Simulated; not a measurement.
Capacitances from the charging energies.

Problem. A double dot with total capacitances C1, C2 and mutual capacitance Cm has EC1 = q^2 C2/(C1 C2 - Cm^2), EC2 = q^2 C1/(C1 C2 - Cm^2), ECm = q^2 Cm/(C1 C2 - Cm^2). Find C1, C2 and Cm.

Constants: q = 1.602176634e-19 C. Results are converted to the units shown.

EC1, EC2 and ECm (meV): [8.2426031, 9.2706338, 1.6980864]

Answer. The capacitance matrix is q^2 times the inverse of the energy matrix.

C1 = 20.20 aF
C2 = 17.96 aF
Cm = 3.700 aF

A small program, `OMP_NUM_THREADS=1 python calculate.py 2470123 2470124 out.jsonl`; Intel Xeon 2.30GHz, shared host, one thread, about 0.01 s.
